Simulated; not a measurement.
Worked calculation: six-band k.p model of the valence band of a wurtzite crystal. Values are carried at full precision from step to step, so a last printed digit may differ when a step is redone from the rounded ones.

At k = 0: E1 = D1c + D2c + Te + Le (pure HH); E2, E3 = Le + u +/- sqrt(u^2 + 2 D3c^2), u = (D1c - D2c + Te)/2, D1c = Dcr, D2c = D3c = Dso/3. The weight of LH in state 2 is fL = (E2 - Le)^2/((E2 - Le)^2 + 2 D3c^2). Relative strengths of transitions to the conduction band: for E perpendicular to c (TE) 1/2, fL/2, (1 - fL)/2; for E along c (TM) 0, 1 - fL, fL, with one momentum element for both directions.

Constants: hc = 1239.841984 eV nm; hbar^2/2m0 = 3.80998211 eV angstrom^2.

Parameters, chosen for this exercise (near those of AlGaN; shifted at random, so the results belong to these values and not to a real crystal):
- Dcr = -0.0954 eV (crystal-field splitting)
- Dso = 0.018 eV (spin-orbit splitting)
- e_par = -0.0043 (exx = eyy of a c-plane layer)
- D1 = -13.69 eV
- D2 = 6.93 eV
- D3 = 8.49 eV
- D4 = -3.89 eV
- C13 = 111 GPa
- C33 = 384 GPa
- Eg = 5.451 eV (direct gap at Gamma from the top of the unstrained valence band)
- a1 = -3.96 eV (gap potential along c)
- a2 = -11.4 eV (gap potential in the plane)
- A1 = -4.88
- A2 = -0.29
- A3 = 4.52
- A4 = -1.96
- A5 = -1.97
- A6 = -2.52
- kt = 0.056 1/angstrom (in-plane wave vector)
- kz = 0 1/angstrom (wave vector along c)
- kmax = 0.05 1/angstrom (end of the path)

## Edges without strain

Set Le = Te = 0.

E1, E2, E3 without strain (eV): -0.0894  0.0007  -0.1021

fL = 0.0069

edges from the top (eV): -0.0901  0.0000  -0.1028

The top is state 2, 99 % CH, which favours TM light.

## Strain terms

Strain of a c-plane layer: exx = eyy = e_par, ezz = -2 (C13/C33) e_par; Le = D1 ezz + D2 (exx + eyy), Te = D3 ezz + D4 (exx + eyy).

Form ezz, Le and Te.

ezz = 0.002486
Le (strain shift of all three valence states) = -0.09363 eV
Te (further shift of HH and LH) = 0.05456 eV

## Edges and polarisation under strain

Use Le and Te.

E1, E2, E3 under strain (eV): -0.1285  -0.0921  -0.1420

fL = 0.0299

Relative strengths:
```
state     TE     TM
1      0.500  0.000
2      0.015  0.970
3      0.485  0.030
```

The top is state 2, 97 % CH, which favours TM light; the next state lies 36.3 meV lower.

## Transition energies

Conduction edge: Ec = (top of the unstrained valence band) + Eg + (a1 + D1) ezz + (a2 + D2)(exx + eyy).

Ec minus each strained valence edge (state 1 is HH, states 2 and 3 are mixtures of LH and CH); wavelength hc/E of the lowest.

Ec = 5.4463 eV

transitions to states 1, 2, 3 (eV): 5.5747  5.5384  5.5882

wavelength = 223.9 nm

Strain moves the lowest transition by +87 meV.

## The block at one k

Block form of the six-band Hamiltonian (electron energies, z along c, kt the in-plane wave vector, c0 = hbar^2/2m0): H = [[F, K, -iW], [K, G, D - iW], [iW, D + iW, L]] in the basis HH, LH, CH; the other block is its conjugate and has the same levels. F = D1c + D2c + L + T, G = D1c - D2c + L + T, D = sqrt(2) D3c, with D1c = Dcr, D2c = D3c = Dso/3; L = c0 (A1 kz^2 + A2 kt^2) + Le, T = c0 (A3 kz^2 + A4 kt^2) + Te, K = c0 A5 kt^2, W = c0 A6 kt kz. The zero of energy is the CH state without spin-orbit coupling and strain; the term linear in k is left out.

Fill in the matrix.

H(k) (eV), lower triangle:
```
         HH       LH       CH
HH  -0.1554
LH  -0.0235  -0.1674
CH        0   0.0085  -0.0971
```

## Levels and weights

H is one of the two 3 x 3 blocks into which the six-band matrix falls, in the basis HH, LH, CH of the unmixed zone-centre states. Diagonalise it.

levels from the top (eV): -0.0959  -0.1377  -0.1862

weights:
```
      top  second  third
HH  0.003   0.631  0.367
LH  0.018   0.354  0.628
CH  0.979   0.015  0.006
```

## Bands in the plane and along c

Six points from 0 to kmax each way.

Levels (eV):
```
|k| (1/angstrom)  top, in plane   second    third  top, along c  second, along c  third, along c
0.000                   -0.0921  -0.1285  -0.1420       -0.0921          -0.1285         -0.1420
0.010                   -0.0923  -0.1293  -0.1428       -0.0939          -0.1286         -0.1422
0.020                   -0.0927  -0.1313  -0.1459       -0.0993          -0.1290         -0.1427
0.030                   -0.0933  -0.1334  -0.1523       -0.1082          -0.1297         -0.1439
0.040                   -0.0941  -0.1352  -0.1624       -0.1202          -0.1307         -0.1459
0.050                   -0.0952  -0.1368  -0.1762       -0.1319          -0.1333         -0.1507
```

Along c the HH state has the mass -1/(A1 + A3) = 2.78 and the CH state -1/A1 = 0.205; in the plane, far from the edge, the masses tend to -1/(A2 + A4 - A5) = 3.57, -1/(A2 + A4 + A5) = 0.237 and -1/A2 = 3.45.

## Checks

- Closed-form edges against the diagonalisation at k = 0: they agree to 1e-10 or better.

Computed by a small Python program: `OMP_NUM_THREADS=1 python calculate.py 1050236 1050237 out.jsonl` (the numbers bound the seed that draws the inputs); one thread of a shared host (Intel(R) Xeon(R) Processor @ 2.30GHz), about 0.01 s for the whole set of steps.
